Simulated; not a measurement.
From one set of inputs to another, one input at a time: transient enhanced diffusion after implantation: plus-n interstitials, dissolving clusters and loss to the surface. Computed by a small Python program. Command: `OMP_NUM_THREADS=1 python calculate.py 3008038 3008039 out.jsonl ted ladder`. One thread of a shared host (Intel(R) Xeon(R) Processor @ 2.30GHz), about 0.01 s of CPU time with the checks.

The implant leaves n Q interstitials in clusters at depth R_p. While clusters last they hold the free interstitials at a supersaturation S = C_I/C_I*; interstitials drain to the surface, and the part f_I of the dopant diffusion that uses interstitials speeds up in proportion to S.

The inputs printed are set A. Set A is modelled on phosphorus in silicon; the values taken over come from a set modelled on boron in silicon. Inputs not listed in the table keep their values of set A, so the rows need not describe a real material.

Inputs (values chosen for the exercise, modelled on phosphorus in silicon):
```
quantity                                   value      unit
dopant prefactor D0                         5.54    cm^2/s
dopant activation energy E                   3.7        eV
interstitial share f_I of the diffusion        1         -
prefactor of D_I C_I*                    9.4e+25  1/(cm s)
activation energy of D_I C_I*               4.92        eV
prefactor S0 of the supersaturation      0.00012         -
energy E_S of the supersaturation           1.47        eV
implant dose Q                             1e+13    1/cm^2
interstitials kept per ion n                   1         -
depth of the damage R_p                      6.1        nm
surface recombination length L_s             1.8        nm
anneal (peak) temperature T                 1050         C
```

Anneal: isothermal.

Constants: k_B = 8.617333262e-05 eV/K.

Method:
- D* = D0 exp(-E/(k_B T)); D_I C_I* = P0 exp(-E_I/(k_B T)); S = 1 + S0 exp(E_S/(k_B T)); flux to the surface J = D_I C_I* (S - 1)/(R_p + L_s); D/D* = f_I S + (1 - f_I)/S, taking vacancies as depleted to 1/S. 1 nm = 1e-7 cm.
- Temperatures in kelvin are T(C) + 273.15.
- The clusters last tau = n Q/J. If they dissolve fully at this T, the extra budget is (D/D* - 1) D* tau.

Each row keeps all changes above it:
```
input moved                                                                              from             to  duration tau (s)  extra budget if complete (cm^2)  enhancement D/D*
set A                                                                                       -              -        9.6852e-03                       2.0649e-14             48.68
implant dose Q (1/cm^2)                                                                 1e+13        1.6e+14        1.5496e-01                       3.3038e-13             48.68
surface recombination length L_s (nm)                                                     1.8             17        4.5312e-01                       9.6605e-13             48.68
dopant prefactor D0 (cm^2/s) and dopant activation energy E (eV)                    5.54, 3.7      1.07, 3.5        4.5312e-01                       1.0781e-12             48.68
prefactor S0 of the supersaturation and energy E_S of the supersaturation (eV)  0.00012, 1.47  5.2e-05, 1.62        2.8058e-01                       1.0781e-12             77.99
anneal (peak) temperature T (C)                                                          1050            975        1.5971e+00                       2.2786e-12            181.82
depth of the damage R_p (nm)                                                              6.1            120        9.4721e+00                       1.3514e-11            181.82
prefactor of D_I C_I* (1/(cm s)) and activation energy of D_I C_I* (eV)         9.4e+25, 4.92  1.4e+26, 4.97        1.0124e+01                       1.4443e-11            181.82
```

Duration tau goes from 0.00969 to 10.1, a factor 1050 in all. The largest single move comes from implant dose Q (a factor 16.0), and prefactor S0 of the supersaturation with energy E_S of the supersaturation works against it (a factor 0.619). Extra budget if complete goes from 2.06e-14 to 1.44e-11, a factor 699 in all. The largest single move comes from implant dose Q (a factor 16.0). Enhancement D/D* goes from 48.7 to 182, a factor 3.74 in all. The largest single move comes from anneal (peak) temperature T (a factor 2.33). The single moves hold for this order of the switches; the total does not depend on the order.

Extremes, crossings and ranges named in words are read from the listed rows.
